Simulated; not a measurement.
From one set of inputs to another, one input at a time: MOS capacitor with interface traps: C-V stretch-out, conductance peak and subthreshold swing. Computed by a small Python program. Command: `OMP_NUM_THREADS=1 python calculate.py 3010102 3010103 out.jsonl mostraps ladder`. One thread of a shared host (Intel(R) Xeon(R) Processor @ 2.30GHz), about 0.01 s of CPU time with the checks.

Energies at the interface are counted from the valence band. psi > 0 means bending towards depletion, so the surface potential is -psi. Boltzmann statistics, full ionisation, no quantum confinement. Traps are neutral when filled up to E_n, with a sharp (zero-temperature) occupation.

The inputs printed are set A. Set A is modelled on 4H-SiC, with an insulator like Al2O3; the values taken over come from a set modelled on GaN, with an insulator like Si3N4. Inputs not listed in the table keep their values of set A, so the rows need not describe a real material.

Inputs (values chosen for the exercise, modelled on 4H-SiC, with an insulator like Al2O3):

| quantity | value | unit |
|---|---|---|
| gap E_g | 3.3 | eV |
| electron mass m_e | 0.387 | m_0 |
| valleys M_c | 3 | - |
| hole mass m_h | 2.01 | m_0 |
| dielectric constant eps_s | 9.52 | - |
| doping N | 3e+17 | cm^-3 |
| insulator constant eps_ox | 9.08 | - |
| insulator thickness t_ox | 34 | nm |
| work-function difference phi_ms | -0.69 | V |
| fixed charge N_f | 4.3e+10 | cm^-2 |
| trap density D_0 | 1.1e+11 | cm^-2 eV^-1 |
| neutrality level E_n | 1.69 | eV |
| capture cross-section sigma | 4e-17 | cm^2 |
| band bending towards depletion psi | 0.37 | V |
| temperature T | 350 | K |

Substrate: n-type. Trap spectrum: flat.

Constants: m_0 = 9.1093837015e-31 kg; k_B = 1.380649e-23 J/K; h = 6.62607015e-34 J s; k_B = 8.617333262e-05 eV/K; eps_0 = 8.8541878128e-12 F/m; e = 1.602176634e-19 C.

Method:
- N_c = 2 M_c (2 pi m_e k_B T/h^2)^(3/2) and N_v = 2 (2 pi m_h k_B T/h^2)^(3/2), masses in units of m_0.
- n_i = sqrt(N_c N_v) exp(-E_g/2 k_B T); E_F = E_g - k_B T ln(N_c/N); phi_B = (k_B T/e) ln(N/n_i); L_D = sqrt(eps_s eps_0 k_B T/(e^2 N)); C_ox = eps_ox eps_0/t_ox.
- With u = psi/k_B T and r = (n_i/N)^2: F = sqrt(exp(-u) + u - 1 + r (exp(u) - u - 1)); Q_s = +sign(u) sqrt(2) eps_s eps_0 (k_B T/e) F/L_D; C_s = (eps_s eps_0/(sqrt(2) L_D)) |1 - exp(-u) + r (exp(u) - 1)|/F; at high frequency, below strong inversion, the terms in r are dropped.
- D(E) = D_0.
- E_F at the interface is E_s = E_F - psi; Q_it = -e int from E_n to E_s of D(E) dE; C_it = e D(E_s) (per volt); V_G = phi_ms - psi - (Q_s + Q_it + e N_f)/C_ox.
- C_LF = [1/C_ox + 1/(C_s + C_it)]^-1; C_HF = [1/C_ox + 1/C_s(HF)]^-1; high-low estimate D = [(1/C_LF - 1/C_ox)^-1 - (1/C_HF - 1/C_ox)^-1]/e; stretch-out |dV_G/d psi| = 1 + (C_s + C_it)/C_ox; swing factor at this bending (the subthreshold swing when psi lies between phi_B and 2 phi_B) S = ln(10) (k_B T/e)(1 + (C_s(HF) + C_it)/C_ox).
- v = sqrt(3 k_B T/m) with the majority mass; surface density n_s = N exp(-psi/k_B T); tau = 1/(sigma v n_s); for a continuum of levels G_p/omega = C_it ln(1 + omega^2 tau^2)/(2 omega tau), which peaks at omega tau = 1.98, the frequency 1.98/(2 pi tau); potential fluctuations are left out.

Each row keeps all changes above it:

| input moved | from | to | C_HF (microF/cm^2) | peak frequency (Hz) | peak of G_p/omega (microF/cm^2) |
|---|---|---|---|---|---|
| set A | - | - | 0.1201 | 3.605e+02 | 0.00709 |
| band bending towards depletion psi (V) | 0.37 | 0.75 | 0.0981 | 1.217e-03 | 0.00709 |
| insulator thickness t_ox (nm) | 34 | 53 | 0.0797 | 1.217e-03 | 0.00709 |
| trap density D_0 (cm^-2 eV^-1) | 1.1e+11 | 1.9e+11 | 0.0797 | 1.217e-03 | 0.01225 |
| insulator constant eps_ox | 9.08 | 7.45 | 0.0715 | 1.217e-03 | 0.01225 |
| dielectric constant eps_s | 9.52 | 9.47 | 0.0714 | 1.217e-03 | 0.01225 |
| fixed charge N_f (cm^-2) | 4.3e+10 | 6.6e+11 | 0.0714 | 1.217e-03 | 0.01225 |
| doping N (cm^-3) | 3e+17 | 2.2e+15 | 0.0128 | 8.922e-06 | 0.01225 |

Where does the difference come from?

C_HF goes from 0.120 to 0.0128, a factor 0.107 in all. The largest single move comes from doping N (a factor 0.180). Peak frequency goes from 361 to 8.92e-6, a factor 2.47e-8 in all. The largest single move comes from band bending towards depletion psi (a factor 3.37e-6). Peak of G_p/omega goes from 0.00709 to 0.0122, a factor 1.73 in all. The largest single move comes from trap density D_0 (a factor 1.73). The single moves hold for this order of the switches; the total does not depend on the order.

Caution (all rows): traps deeper than about 24 k_B T and minority carriers reach equilibrium slowly or not at all, so the charges here are limits for very slow sweeps.

Extremes, crossings and ranges named in words are read from the listed rows.
